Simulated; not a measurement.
# p-channel MOS with a buried SiGe layer: buried and surface channels, step by step

A small program, about 0.02 s, one thread, Intel Xeon 2.30GHz (shared host): `OMP_NUM_THREADS=1 python calculate.py 2042019 2042020 out.jsonl` Printed values are rounded.

Gate, insulator, undoped silicon cap (tc), undoped SiGe layer (tw), n-type body with full ionisation. One permittivity for all semiconductor layers. u is the upward band bending at the top of the SiGe layer, where the buried holes p2 sit as a sheet; the surface holes p1 sit at the insulator. Each sheet is one two-dimensional band: p = D Vt ln(1 + exp(eta)), D = m m0 q/(pi hbar^2). E0 = Eg - Vt ln(Nc/Nd) is the height of the Fermi level above the valence edge in the neutral body. Cox = eps0 eox/tox.

Parameters, values chosen for the exercise; band and dielectric values close to those of silicon: temperature T = 300 K; band gap Eg = 1.13 eV; relative permittivity eps_r = 11.7; conduction-band density of states at T Nc = 2.84e19 cm^-3; relative permittivity of the gate insulator (close to aluminium oxide) eox = 9.21; insulator thickness tox = 3.3 nm; donor density of the body below the channel Nd = 6.3e17 cm^-3; flat-band voltage Vfb = 0.16 V; germanium fraction of the buried layer x = 0.27; valence-band offset per unit of x kv = 0.82 eV; silicon cap thickness tc = 4.2 nm; thickness of the SiGe layer tw = 4.4 nm; density-of-states mass of holes at the surface m1 = 0.57 m0; density-of-states mass of holes in the SiGe m2 = 0.26 m0; hole mobility at the surface u1 = 70 cm^2/(V s); hole mobility in the SiGe u2 = 380 cm^2/(V s); quantisation energy, taken equal in both channels Eq = 0.05 eV; gate voltage Vg = -1.1 V.

Constants: q = 1.602176634e-19 C, kB = 1.380649e-23 J/K, hbar = 1.054571817e-34 J s, m0 = 9.1093837015e-31 kg, Vt = kB T/q, eps0 = 8.8541878128e-14 F/cm where lengths are in cm. Results are converted to the units shown.

Range of the model: Fixed quantisation energies and sheet charges are rough: real levels rise with the field, and thin caps let the two channels merge.

## Starting value

u = 0.81 V.

u at the start = 0.81 V

## Iteration 1: new u

Depletion below the SiGe: u - Vt = q Nd W^2/(2 eps0 eps_r) + q Nd W tw/(eps0 eps_r); N_dep = Nd W; eta2 = (u + kv x - Eq - E0)/Vt; us = u + q (N_dep + p2) tc/(eps0 eps_r); eta1 = (us - Eq - E0)/Vt; Vg = Vfb - us - q (N_dep + p1 + p2)/Cox. Newton step u(new) = u - (Vg(u) - Vg)/s, s = dVg/du by central differences over 1e-6 V.

W = 35.9601 nm
N_dep = 2.26549e12 cm^-2
p2 = 3.77121e11 cm^-2
us = 0.981655 V
p1 = 1.27845e11 cm^-2
Vg(u) = -1.00128 V
s = -3.61138
u after iteration 1 = 0.837336 V

## Iteration 2: new u

As before.

W = 36.6493 nm
N_dep = 2.30891e12 cm^-2
p2 = 9.72355e11 cm^-2
us = 1.05048 V
p1 = 1.61812e12 cm^-2
Vg(u) = -1.20813 V
s = -16.6336
u after iteration 2 = 0.830835 V

## Iteration 3: new u

As before.

W = 36.4865 nm
N_dep = 2.29865e12 cm^-2
p2 = 7.83409e11 cm^-2
us = 1.03104 V
p1 = 8.15929e11 cm^-2
Vg(u) = -1.12377 V
s = -10.0427
u after iteration 3 = 0.828468 V

## Course of the iteration

Stop when the step is below 1e-10 V, or after 40 iterations.

Course of the iteration:

| iteration | u before the step (V) | step (V) |
|---|---|---|
| 1 | 0.81 | 0.0273 |
| 2 | 0.837336 | -6.50e-3 |
| 3 | 0.830835 | -2.37e-3 |
| 4 | 0.828468 | -2.16e-4 |
| 5 | 0.828253 | -1.53e-6 |
| 6 | 0.828251 | -7.61e-11 |

Converged in 6 iterations.

## Hole sheets and mean mobility

converged u = 0.828251 V

Depletion below the SiGe: u - Vt = q Nd W^2/(2 eps0 eps_r) + q Nd W tw/(eps0 eps_r); N_dep = Nd W; eta2 = (u + kv x - Eq - E0)/Vt; us = u + q (N_dep + p2) tc/(eps0 eps_r); eta1 = (us - Eq - E0)/Vt; Vg = Vfb - us - q (N_dep + p1 + p2)/Cox. Share p2/(p1 + p2); mean mobility (u1 p1 + u2 p2)/(p1 + p2); field in the cap q (N_dep + p2)/(eps0 eps_r).

p2 = 7.17627e11 cm^-2
p1 = 6.29105e11 cm^-2
share in the SiGe = 53.2866 %
mean mobility = 235.188 cm^2/(V s)
field in the cap = 0.465862 MV/cm
drop across the cap = 0.195662 V

The drop across the cap is 0.884 of the offset kv x = 0.221 eV, so the surface is the shallower well for holes.
